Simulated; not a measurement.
Liquidus of a compound AB in a simple-solution melt, liquid-phase epitaxy and vapour pressures: one step, computed by a small program.

x is the atom fraction of B in the melt. The melt is a simple solution: R T ln gamma_B = W (1 - x)^2, R T ln gamma_A = W x^2, W = a + b T. The solid AB is stoichiometric.

Problem. Slope of the liquidus. Liquidus (Vieland): f(x) = R T ln[4 x (1 - x)] + 2 W (1/2 - x)^2 + S_F (T_F - T) = 0. dx/dT = -(df/dT)/f', df/dT = R ln[4 x (1 - x)] + 2 b (1/2 - x)^2 - S_F, f' = (1 - 2x)[R T/(x (1 - x)) - 2 W]. Concentrations: C_L = x N_A/V_L in the melt, C_S = 4/a0^3 in the solid; m = dT/dC_L.

Inputs (values chosen for the exercise, modelled on GaAs for the melt):
```
quantity                      value       unit
entropy of fusion S_F          69.7  J/(mol K)
interaction slope b           -36.7  J/(mol K)
saturation temperature T       1040          K
molar volume of the melt V_L   12.6   cm^3/mol
lattice constant a0           5.653   angstrom
```

solubility x = 0.01451897

W = -17.168 kJ/mol

Constants: R = 8.314462618 J/(mol K); N_A = 6.02214076e+23 1/mol; k_B = 8.617333262e-05 eV/K.

Give: dx/dT; C_L; C_S; slope m; apparent heat of solution k_B T^2 d ln x/dT.

Solution.

dx/dT = 1.7865e-04 1/K

C_L = 6.9393e+20 1/cm^3

C_S = 2.2142e+22 1/cm^3

slope m = 1.1712e-19 K cm^3

apparent heat of solution k_B T^2 d ln x/dT = 1.1468 eV

Run time: the run behind this took 0.04 s of wall time on one thread of Intel Xeon at 2.3 GHz. The host was shared with other jobs, which can slow a run.
